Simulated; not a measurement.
# Worked calculation: p-channel MOS with a buried SiGe layer: buried and surface channels

A small program, `OMP_NUM_THREADS=1 python calculate.py 2042106 2042107 out.jsonl`; Intel Xeon 2.30GHz, shared host, one thread, about 0.02 s. Printed values are rounded.

Gate, insulator, undoped silicon cap (tc), undoped SiGe layer (tw), n-type body with full ionisation. One permittivity for all semiconductor layers. u is the upward band bending at the top of the SiGe layer, where the buried holes p2 sit as a sheet; the surface holes p1 sit at the insulator. Each sheet is one two-dimensional band: p = D Vt ln(1 + exp(eta)), D = m m0 q/(pi hbar^2). E0 = Eg - Vt ln(Nc/Nd) is the height of the Fermi level above the valence edge in the neutral body. Cox = eps0 eox/tox.

Values chosen for this exercise; band and dielectric values close to those of silicon:
```
symbol,value,unit,meaning
T,250,K,temperature
Eg,1.11,eV,band gap
eps_r,11.7,,relative permittivity
Nc,2.15e19,cm^-3,conduction-band density of states at T
eox,22.3,,relative permittivity of the gate insulator (close to hafnium oxide)
tox,12,nm,insulator thickness
Nd,1.4e18,cm^-3,donor density of the body below the channel
Vfb,0.3,V,flat-band voltage
x,0.37,,germanium fraction of the buried layer
kv,0.77,eV,valence-band offset per unit of x
tc,3.7,nm,silicon cap thickness
tw,4.1,nm,thickness of the SiGe layer
m1,0.58,m0,density-of-states mass of holes at the surface
m2,0.21,m0,density-of-states mass of holes in the SiGe
u1,57,cm^2/(V s),hole mobility at the surface
u2,350,cm^2/(V s),hole mobility in the SiGe
Eq,0.05,eV,"quantisation energy, taken equal in both channels"
Vg,-1.47,V,gate voltage
```

Constants: q = 1.602176634e-19 C, kB = 1.380649e-23 J/K, hbar = 1.054571817e-34 J s, m0 = 9.1093837015e-31 kg, Vt = kB T/q, eps0 = 8.8541878128e-14 F/cm where lengths are in cm. Results are converted to the units shown.

Range of the model: Fixed quantisation energies and sheet charges are rough: real levels rise with the field, and thin caps let the two channels merge.

## Starting value

u = 0.8 V.

u at the start = 0.8 V

## Iteration 1: new u

Depletion below the SiGe: u - Vt = q Nd W^2/(2 eps0 eps_r) + q Nd W tw/(eps0 eps_r); N_dep = Nd W; eta2 = (u + kv x - Eq - E0)/Vt; us = u + q (N_dep + p2) tc/(eps0 eps_r); eta1 = (us - Eq - E0)/Vt; Vg = Vfb - us - q (N_dep + p1 + p2)/Cox. Newton step u(new) = u - (Vg(u) - Vg)/s, s = dVg/du by central differences over 1e-6 V.

W = 23.02679 nm
N_dep = 3.223750e12 cm^-2
p2 = 7.284579e11 cm^-2
us = 1.026161 V
p1 = 1.582230e11 cm^-2
Vg(u) = -1.126405 V
s = -7.637908
u after iteration 1 = 0.8449854 V

## Iteration 2: new u

As before.

W = 23.78216 nm
N_dep = 3.329503e12 cm^-2
p2 = 2.962548e12 cm^-2
us = 1.205041 V
p1 = 2.521240e13 cm^-2
Vg(u) = -3.972721 V
s = -131.5841
u after iteration 2 = 0.8259655 V

## Course of the iteration

Stop when the step is below 1e-10 V, or after 40 iterations.

Course of the iteration:
```
iteration  u before the step (V)   step (V)
1                            0.8     0.0450
2                      0.8449854    -0.0190
3                      0.8259655   -5.25e-3
4                      0.8207187   -1.53e-3
5                      0.8191923   -1.32e-4
6                      0.8190602   -9.28e-7
7                      0.8190592  -4.55e-11
```

Converged in 7 iterations.

## Hole sheets and mean mobility

converged u = 0.8190592 V

Depletion below the SiGe: u - Vt = q Nd W^2/(2 eps0 eps_r) + q Nd W tw/(eps0 eps_r); N_dep = Nd W; eta2 = (u + kv x - Eq - E0)/Vt; us = u + q (N_dep + p2) tc/(eps0 eps_r); eta1 = (us - Eq - E0)/Vt; Vg = Vfb - us - q (N_dep + p1 + p2)/Cox. Share p2/(p1 + p2); mean mobility (u1 p1 + u2 p2)/(p1 + p2); field in the cap q (N_dep + p2)/(eps0 eps_r).

p2 = 1.437060e12 cm^-2
p1 = 2.294406e12 cm^-2
share in the SiGe = 38.51194 %
mean mobility = 169.8400 cm^2/(V s)
field in the cap = 0.7278216 MV/cm
drop across the cap = 0.2692940 V

The drop across the cap is 0.945 of the offset kv x = 0.285 eV, so the surface is the shallower well for holes.
